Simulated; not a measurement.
Changing the temperature T: silicon, its oxide and volatile SiO: active and passive oxidation, oxide removal in vacuum and hydrogen. Computed by a small Python program. Command: `OMP_NUM_THREADS=1 python calculate.py 3005537 3005538 out.jsonl sioeq sweep`. One thread of a shared host (Intel(R) Xeon(R) Processor @ 2.30GHz), about 0.01 s of CPU time with the checks.

Ideal gases, pure solids, standard pressure 1e5 Pa; N_Si = 49.9 atoms/nm^3, N_ox = 22.1 SiO2/nm^3, masses SiO 44.085 u and O2 31.998 u.

Inputs (values chosen for the exercise, modelled on the Si-O-H system):
```
quantity                              value       unit
dH of Si + SiO2 -> 2 SiO(g)           688.9     kJ/mol
dS of Si + SiO2 -> 2 SiO(g)             333  J/(mol K)
total pressure p                          1         Pa
oxidant fraction y                     4400        ppm
sticking coefficient s                0.063          -
oxide thickness d                       1.7         nm
evaporation coefficient alpha of SiO  0.023          -
```

Ambient: O2 at low pressure (molecular flow).

Constants: R = 8.314462618 J/(mol K); u = 1.6605390666e-27 kg; k_B = 1.380649e-23 J/K.

Method:
- At the Si/SiO2 contact p_eq(SiO) = 1e5 Pa x exp[-(dH - T dS)/(2 R T)]. Free evaporation: flux = alpha p_eq/sqrt(2 pi M k_B T); two SiO remove one SiO2, so the oxide thins at flux/(2 N_ox).
- Molecular flow: each O2 that sticks makes two SiO. The surface stays bare (active) while 2 s p_ox/sqrt(M_O2) < alpha p_eq/sqrt(M_SiO), so p_c = alpha p_eq sqrt(M_O2/M_SiO)/(2 s). Etch rate when active = 2 s x flux of O2/N_Si.
- p_ox = y p.
- The net loss of SiO is the evaporation flux alpha p_eq/sqrt(2 pi M k_B T) times (1 - p_ox/p_c); time = 2 N_ox d/flux; none if the net flux is not positive (shown as 0).

One run for each value; columns: (1) temperature T (K); (2) critical pressure p_c (Pa); (3) time to remove the oxide in vacuum (s); (4) etch rate at min(p_ox, p_c) (nm/min); (5) p_ox/p_c; (6) bake time (s):
```
(1)          (2)         (3)         (4)         (5)         (6)
1000  7.8850e-06  5.1347e+03  1.7596e-02  5.5802e+02           0
1060  8.2264e-05  5.0671e+02  1.7830e-01  5.3487e+01           0
1120  6.6758e-04  6.4184e+01  1.4077e+00  6.5910e+00           0
1180  4.3785e-03  1.0045e+01  8.9947e+00  1.0049e+00           0
1240  2.3939e-02  1.8833e+00  8.8175e+00  1.8380e-01  2.3075e+00
1310  1.4270e-01  3.2474e-01  8.5787e+00  3.0834e-02  3.3507e-01
1370  5.7006e-01  8.3130e-02  8.3887e+00  7.7185e-03  8.3777e-02
1430  2.0274e+00  2.3880e-02  8.2109e+00  2.1702e-03  2.3932e-02
1490  6.5101e+00  7.5914e-03  8.0438e+00  6.7587e-04  7.5965e-03
1550  1.9099e+01  2.6392e-03  7.8866e+00  2.3038e-04  2.6398e-03
```

Over the rows, critical pressure p_c (Pa) rises from 7.88e-6 to 19.1 (exponent d ln y / d ln x 40 between the first rows and 27 between the last); time to remove the oxide in vacuum (s) falls from 5130 to 0.00264 (exponent d ln y / d ln x -40 between the first rows and -27 between the last). p_c follows p_eq(SiO) with half the reaction enthalpy. A bake time of 0 marks rows where oxide already present stays; the etch rate rises with p_c while p_ox/p_c > 1 and is set by the supply below that.

Caution (all rows): real oxides go by voids that nucleate and spread, which takes longer than uniform thinning. Caution (rows 1180): near the boundary oxide covers the surface in patches, and roughening and pitting are worst. Caution (rows 1430, 1490, 1550): above about 1 Pa the flow is no longer molecular.
